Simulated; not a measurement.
# Changing the time t

Model: interstitial-substitutional diffusion of a fast metal impurity in a wafer (kick-out and dissociative mechanisms). Computed by a small Python program. Command: `OMP_NUM_THREADS=1 python calculate.py 3025280 3025281 out.jsonl kickout sweep`. One thread of a shared host (Intel(R) Xeon(R) Processor @ 2.30GHz), about 1 s of CPU time with the checks.

The metal moves as an interstitial A_i and dissolves on lattice sites either by kicking out a self-interstitial (A_i = A_s + I) or by filling a vacancy (A_i + V = A_s). With A_i at its solubility, local equilibrium and c = C_s/C_s*, self-interstitials and vacancies obey C_I/C_I* = 1/c and C_V/C_V* = c.

Inputs (values chosen for the exercise, loosely like those of a heavy transition metal in silicon):

| quantity | value | unit |
|---|---|---|
| prefactor of D_i C_i* | 4.1e+22 | 1/(cm s) |
| energy of D_i C_i* | 3.11 | eV |
| prefactor of D_I C_I* | 1.2e+26 | 1/(cm s) |
| energy of D_I C_I* | 4.96 | eV |
| prefactor of D_V C_V* | 3.7e+22 | 1/(cm s) |
| energy of D_V C_V* | 4.16 | eV |
| prefactor of the solubility C_s* | 2.9e+24 | 1/cm^3 |
| energy of C_s* | 2.11 | eV |
| temperature T | 975 | C |
| wafer thickness d | 525 | um |

Constants: k_B = 8.617333262e-05 eV/K.

Method:
- Each transport product and the solubility is prefactor x exp(-energy/(k_B T)). D_A = D_i C_i*/C_s*, D_K = D_I C_I*/C_s*, D_F = D_V C_V*/C_s*.
- Temperatures in kelvin are T(C) + 273.15.
- Pure kick-out: the centre rises as c_m = (2/d) sqrt(pi D_K t) while c_m is small. Pure dissociative or sink-rich cases give erfc profiles with depth 2 sqrt(D_F t) or 2 sqrt(D_A t). The short time that the interstitial metal needs to fill the wafer is neglected.
- In defect-free silicon dc/dt = d/dx [(D_K/c^2 + D_F) dc/dx], c = 1 at both faces.
- Numerical solution on half the wafer: 70 cells graded towards the face (edges at (d/2)(j/70)^2.5), flux = -gradient of the potential u = -D_K/c + D_F c, start c = 1e-4, stiff integration with tolerance 1e-6; results hold three digits (further zeros are padding). Metal per area = 2 C_s* x integral of c over the half wafer.

One run for each value:

| time t (s) | centre value c, numerical | centre value c_m, closed form | metal dissolved per area (1/cm^2) |
|---|---|---|---|
| 8.7 | 0.00226 | 0.002258 | 2.96e+12 |
| 27 | 0.00398 | 0.003978 | 4.99e+12 |
| 84 | 0.00702 | 0.007016 | 8.38e+12 |
| 260 | 0.01230 | 0.012344 | 1.39e+13 |
| 810 | 0.02180 | 0.021788 | 2.31e+13 |
| 2500 | 0.03820 | 0.038278 | 3.79e+13 |
| 7800 | 0.06750 | 0.067612 | 6.16e+13 |

What does the table show, and why?

Over the rows, centre value c, numerical rises from 0.00226 to 0.0675 (exponent d ln y / d ln x about 0.50 throughout); centre value c_m, closed form rises from 0.00226 to 0.0676 (exponent d ln y / d ln x about 0.50 throughout); metal dissolved per area (1/cm^2) rises from 2.96e12 to 6.16e13 (exponent d ln y / d ln x 0.46 between the first rows and 0.43 between the last). The exponent of centre value c, numerical stays at 0.50: the kick-out law. At the low end the exponent of metal dissolved per area is 0.46, close to 0.50: diffusive uptake.
